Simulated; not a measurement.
From rate with self-heating back to boule length: sublimation growth of silicon carbide: vapour species, transport through an inert gas, growth rate and heat balance. Computed by a small Python program. Command: `OMP_NUM_THREADS=1 python calculate.py 3120959 3120960 out.jsonl pvt inv`. One thread of a shared host (Intel(R) Xeon(R) Processor @ 2.30GHz), about 0.02 s of CPU time with the checks.

One-dimensional transport from source to seed; both surfaces are in equilibrium with SiC and carbon. Silicon is in excess in the vapour, so the carbon flux sets the growth. Molar volume of SiC 12.47 cm^3/mol; masses 28.09, 68.18 and 52.11 g/mol for Si, Si2C and SiC2.

Inputs (values chosen for the exercise, of the order of those over SiC in contact with graphite):
```
quantity,value,unit
A(Si),12.81,-
B(Si),27510,K
A(Si2C),14.92,-
B(Si2C),34160,K
A(SiC2),15.15,-
B(SiC2),34130,K
seed temperature T,2550,K
source less seed temperature,16,K
gap L,5.7,cm
inert gas pressure p,570,Pa
diffusivity at 273 K and 1e5 Pa,0.11,cm^2/s
temperature exponent of D,1.84,-
sticking coefficient alpha,1,-
thermal conductivity of the crystal,0.2,W/(cm K)
heat released per mole of SiC,604,kJ/mol
```

Constants: k_B = 1.380649e-23 J/K; u = 1.6605390666e-27 kg; N_A = 6.02214076e+23 1/mol.

Method:
- log10(p_i/Pa) = A_i - B_i/T.
- D = D0 (T_m/273)^n (1e5/p) at the mean temperature T_m. Flux of species i: J_i = (p_source - p_seed)/(R_d + R_i), R_d = k_B T_m L/D, R_i = 2 sqrt(2 pi m_i k_B T_m)/alpha for the two surfaces. Growth rate = (J_Si2C + 2 J_SiC2) V_m/N_A.
- Excess silicon = (J_Si + 2 J_Si2C + J_SiC2)/(J_Si2C + 2 J_SiC2) - 1.
- The heat of growth q = rate x heat/V_m must flow back through the boule and raises its face by q h/k. With the back of the boule held at T, the face sits at T + x where x = q(T + x, dT - x) h/k; other heat flows are left out.

Question. A run gave the result below. Find the boule length, known to lie between 3 and 4.9 cm.

rate with self-heating = 0.115309 mm/h

Answer.

Each step takes the trial c = (a f_b - b f_a)/(f_b - f_a), f being the result less the target and a, b, c the logarithms of the listed values; c replaces end b, the old b replaces a if the sign of f changed, and otherwise f_a is halved.

Scan of the range:
```
boule length (cm),rate with self-heating (mm/h)
3.00,0.118254
3.26,0.116842
3.53,0.115409
3.83,0.113854
4.16,0.112188
4.52,0.110422
4.90,0.108614
```

False position (Illinois rule, in the logarithm of the input) inside the bracket:
```
step,end a,end b,trial,rate with self-heating (mm/h)
1,3.53000,3.83000,3.54851,0.115312
2,3.83000,3.54851,3.54900,0.115309
3,3.83000,3.54900,3.54902,0.115309
4,3.54900,3.54902,3.54901,0.115309
```

Rate with self-heating falls at every point of a 13-point scan of the range (every second point is shown), so one value fits; it is bracketed by 3.53 and 3.83. Answer: boule length = 3.549 cm.
